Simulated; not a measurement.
Inputs raised by 5 %, one at a time: electron mobility of a polar semiconductor by Rode's iterative solution of the Boltzmann equation. Computed by a small Python program. Command: `OMP_NUM_THREADS=1 python calculate.py 3029401 3029402 out.jsonl rode sens`. One thread of a shared host (Intel(R) Xeon(R) Processor @ 2.30GHz), about 0.02 s of CPU time with the checks.

The distribution is f(E) + e F l(E) (-df/dE) cos(theta) for a weak field F, theta counted from the force; l(E) is a mean free path. Elastic processes enter by their momentum rate, polar optical phonons by out- and in-scattering terms. One valley only: where upper valleys lie close, measured mobilities are lower. The density n is prescribed, even where a narrow-gap material would have more intrinsic carriers.

Inputs (values chosen for the exercise, modelled on Ga2O3):

| quantity | value | unit |
|---|---|---|
| effective mass m | 0.27 | m_0 |
| static permittivity eps_s | 10.2 | - |
| high-frequency permittivity eps_inf | 3.6 | - |
| density rho | 5880 | kg/m^3 |
| sound velocity v_l | 6910 | m/s |
| acoustic deformation potential D_A | 7.5 | eV |
| optical phonon energy hbar w | 44.4 | meV |
| electron density n | 1.8e+15 | 1/cm^3 |
| compensation ratio C | 0.22 | - |
| temperature T | 300 | K |
| grid points per phonon energy s | 8 | - |
| iteration cap | 200 | - |

Band: parabolic. Elastic processes: acoustic, impurity.

Constants: k_B = 8.617333262e-05 eV/K; m_0 = 9.1093837015e-31 kg; e = 1.602176634e-19 C; hbar = 1.054571817e-34 J s; eps_0 = 8.8541878128e-12 F/m; k_B = 1.380649e-23 J/K; hbar = 6.582119569e-16 eV s.

Method:
- Parabolic band: E = hbar^2 k^2/(2 m), speed v = hbar k/m, states per spin, volume and energy g(E) = m k/(2 pi^2 hbar^2). Masses are multiplied by m_0 and all formulas are in SI units.
- The reduced Fermi level eta = E_F/(k_B T) solves n = 2 Z int g f dE with f = 1/(1 + exp(x - eta)) (Z = 1 unless valleys are given); screening length L_s = sqrt(eps_s eps_0 k_B T/(e^2 dn/deta)), dn/deta = 2 Z int g f (1 - f) dE.
- Integrals over x = E/(k_B T) use 160 Gauss-Legendre points in u = sqrt(x) from 0 to sqrt(max(eta, 0) + 32).
- N_I = n (1 + C)/(1 - C).
- Phonon occupation N_q = 1/(exp(hbar w/(k_B T)) - 1).
- Acoustic deformation potential (elastic, equipartition, absorption and emission together): 1/tau = 2 pi k_B T D_A^2 g(E)/(hbar rho v_l^2).
- Singly charged impurities, momentum relaxation: 1/tau = N_I e^4 m (1 + 2 alpha E) Phi/(8 pi (eps_s eps_0)^2 hbar^3 k^3), with alpha = 0 for a parabolic band.
- Brooks-Herring: Phi = ln(1 + b) - b/(1 + b), b = 4 k^2 L_s^2.
- Polar optical, unscreened: W = e^2 w (1/eps_inf - 1/eps_s) m (1 + 2 alpha E') ln|(k + k')/(k - k')| / (4 pi eps_0 hbar^2 k), times N_q for absorption (E' = E + hbar w) and N_q + 1 for emission (E' = E - hbar w > 0), with alpha = 0 for a parabolic band; mean cosine of the angle <cos> = (k^2 + k'^2)/(2 k k') - 1/ln|(k + k')/(k - k')|.
- Energy grid E_j = (j + 1/2) hbar w/s, j = 0, 1, ..., up to (max(eta, 0) + 18) k_B T, so that E_j +/- hbar w are grid points; l = 0 beyond the grid; integrals are sums times the spacing.
- With f' = f(E'): out-scattering S_o = sum over absorption and emission of W (1 - f')/(1 - f); nu = sum of elastic rates; the in-scattering weights are c+ = W_abs <cos> (1 - f')/(1 - f) for E' = E + hbar w and c- likewise for emission.
- Iteration: l_new(E) = [v(E) + c+ l(E + hbar w) + c- l(E - hbar w)]/(nu + S_o), from l = 0.
- mu = e sum g v l f (1 - f) / (3 k_B T sum g f) over the grid; stop when mu changes by less than 1e-8 of itself.
- Self-energy RTA: l = v/(nu + S_o), the first iteration. Momentum RTA: l = v/(nu + S_o - c+ v(E + hbar w)/v - c- v(E - hbar w)/v), listed only where the denominator is positive on the whole grid. The polar-only value solves the same system with nu = 0; the elastic value takes l = v/nu.

Runs:

| input moved | from | to | mobility mu (cm^2/(V s)) | polar-phonon mobility (cm^2/(V s)) | elastic mobility (cm^2/(V s)) | self-energy RTA mobility (cm^2/(V s)) |
|---|---|---|---|---|---|---|
| base run | - | - | 122.24 | 124.99 | 6496.9 | 75.662 |
| effective mass m (m_0) | 0.27 | 0.2835 | 113.54 | 116.17 | 5819.8 | 70.295 |
| static permittivity eps_s | 10.2 | 10.71 | 119.26 | 121.83 | 6574.8 | 73.801 |
| acoustic deformation potential D_A (eV) | 7.5 | 7.875 | 122.03 | 124.99 | 5968.4 | 75.574 |
| optical phonon energy hbar w (meV) | 44.4 | 46.62 | 132.15 | 135.40 | 6493.8 | 83.455 |
| electron density n (1/cm^3) | 1.8e+15 | 1.89e+15 | 122.21 | 124.99 | 6459.6 | 75.649 |
| temperature T (K) | 300 | 315 | 110.86 | 113.21 | 6146.3 | 67.260 |
| sound velocity v_l (m/s) | 6910 | 7255.5 | 122.43 | 124.99 | 7067.1 | 75.743 |

Exponents ln(y'/y) / ln(x'/x):

| input | mobility mu | polar-phonon mobility | elastic mobility | self-energy RTA mobility |
|---|---|---|---|---|
| effective mass m | -1.513 | -1.500 | -2.256 | -1.508 |
| static permittivity eps_s | -0.506 | -0.526 | 0.244 | -0.510 |
| acoustic deformation potential D_A | -0.036 | 0.000 | -1.739 | -0.024 |
| optical phonon energy hbar w | 1.598 | 1.638 | -0.010 | 2.009 |
| electron density n | -0.004 | 0.000 | -0.118 | -0.004 |
| temperature T | -2.003 | -2.029 | -1.137 | -2.413 |
| sound velocity v_l | 0.032 | 0.000 | 1.724 | 0.022 |

Among the inputs moved here: mobility mu answers most in size to temperature T (exponent -2.003), next to optical phonon energy hbar w (+1.598). Polar-phonon mobility answers most in size to temperature T (exponent -2.029), next to optical phonon energy hbar w (+1.638); its exponent is below 0.0005 for acoustic deformation potential D_A, electron density n, sound velocity v_l. Its exponent -1.500 in effective mass m: the polar rate grows as m^(1/2) and mu = e tau/m. Its exponent 0.000 in electron density n: unscreened polar scattering of a classical gas does not depend on n. Elastic mobility answers most in size to effective mass m (exponent -2.256), next to acoustic deformation potential D_A (-1.739). Self-energy RTA mobility answers most in size to temperature T (exponent -2.413), next to optical phonon energy hbar w (+2.009).
